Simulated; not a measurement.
Inside a calculation. Model: interstitial-substitutional diffusion of a fast metal impurity in a wafer (kick-out and dissociative mechanisms). Computed by a small Python program that keeps every step. Command: `OMP_NUM_THREADS=1 python calculate.py 3027726 3027727 out.jsonl kickout walk`. One thread of a shared host (Intel(R) Xeon(R) Processor @ 2.30GHz), about 0.3 s of CPU time with the checks. Intermediate numbers are printed to about 6 digits and carried at full precision; extremes and crossings named in words are read from the listed rows.

The metal moves as an interstitial A_i and dissolves on lattice sites either by kicking out a self-interstitial (A_i = A_s + I) or by filling a vacancy (A_i + V = A_s). With A_i at its solubility, local equilibrium and c = C_s/C_s*, self-interstitials and vacancies obey C_I/C_I* = 1/c and C_V/C_V* = c.

Inputs (values chosen for the exercise, loosely like those of gold in silicon):
```
quantity                            value      unit
prefactor of D_i C_i*             1.4e+21  1/(cm s)
energy of D_i C_i*                   2.96        eV
prefactor of D_I C_I*             1.8e+26  1/(cm s)
energy of D_I C_I*                   4.92        eV
prefactor of D_V C_V*             4.6e+22  1/(cm s)
energy of D_V C_V*                   4.14        eV
prefactor of the solubility C_s*  8.5e+22    1/cm^3
energy of C_s*                       1.76        eV
temperature T                        1175         C
wafer thickness d                     525        um
time t                               5600         s
```

Constants: k_B = 8.617333262e-05 eV/K.

## Effective diffusivities

Each transport product and the solubility is prefactor x exp(-energy/(k_B T)). D_A = D_i C_i*/C_s*, D_K = D_I C_I*/C_s*, D_F = D_V C_V*/C_s*. Temperatures in kelvin are T(C) + 273.15.

solubility C_s* = 6.37318e+16 1/cm^3

D_A = 1.09782e-06 cm^2/s

D_K = 2.13099e-08 cm^2/s

D_F = 2.82217e-09 cm^2/s

D_A is 45 times D_K + D_F: in a crystal free of sinks, and as long as D_K/c stays well below D_A, the removal of self-interstitials or the supply of vacancies limits its uptake.

## Diffusivity against concentration

In defect-free silicon dc/dt = d/dx [(D_K/c^2 + D_F) dc/dx], c = 1 at both faces. D_K = D_I C_I*/C_s* and D_F = D_V C_V*/C_s*. The two terms are equal at c* = sqrt(D_K/D_F). Take c = 1, 0.5, 0.2, 0.1, 0.03 and 0.01.

c* = 2.74789

Effective diffusivity (cm^2/s):
```
c     kick-out term        total
1.00    2.13099e-08  2.41321e-08
0.50    8.52397e-08  8.80619e-08
0.20    5.32748e-07  5.35570e-07
0.10    2.13099e-06  2.13381e-06
0.03    2.36777e-05  2.36805e-05
0.01    2.13099e-04  2.13102e-04
```

c* exceeds 1, so kick-out leads at every c reached in in-diffusion. As c falls towards D_K/D_A = 0.019 the supply of A_i no longer keeps up, and the kick-out term levels off as D_K/(c + D_K/D_A)^2.

## Closed forms

Pure kick-out: the centre rises as c_m = (2/d) sqrt(pi D_K t) while c_m is small. Pure dissociative or sink-rich cases give erfc profiles with depth 2 sqrt(D_F t) or 2 sqrt(D_A t). The short time that the interstitial metal needs to fill the wafer is neglected.

centre value c_m, closed form = 0.737616

depth 2 sqrt(D_F t) = 79.5089 um

depth 2 sqrt(D_A t) = 1568.16 um

Caution: the depth 2 sqrt(D_A t) exceeds half the wafer, so in a sink-rich wafer the profiles from the two faces overlap and a single erfc no longer holds. Caution: c_m is no longer small, and the square-root law is derived for small c_m only.

## Profile at time t

Numerical solution on half the wafer: 70 cells graded towards the face (edges at (d/2)(j/70)^2.5), flux = -gradient of the potential u = -D_K/c + D_F c, start c = 1e-4, stiff integration with tolerance 1e-6; results hold three digits (further zeros are padding). Metal per area = 2 C_s* x integral of c over the half wafer.

Profile:
```
depth (um)      c  erfc with D_F alone
0.53        0.998                0.992
1.3         0.995                0.982
2.6         0.991                0.963
7.9         0.972                0.888
26          0.913                0.644
52          0.841                0.355
100         0.744               0.0753
180         0.657              0.00137
250         0.631             8.72e-06
```

centre value c, numerical = 0.63

metal dissolved per area = 2.47e+15 1/cm^2

c drops to 0.972 within 3 % of the half thickness and is 0.63 at the centre: the wafer is approaching saturation. The closed form gives 0.738 at the centre.

Checks made by the program: numerical centre value without vacancies against the square-root law, at c_m = 0.03 (relative difference 3e-03).
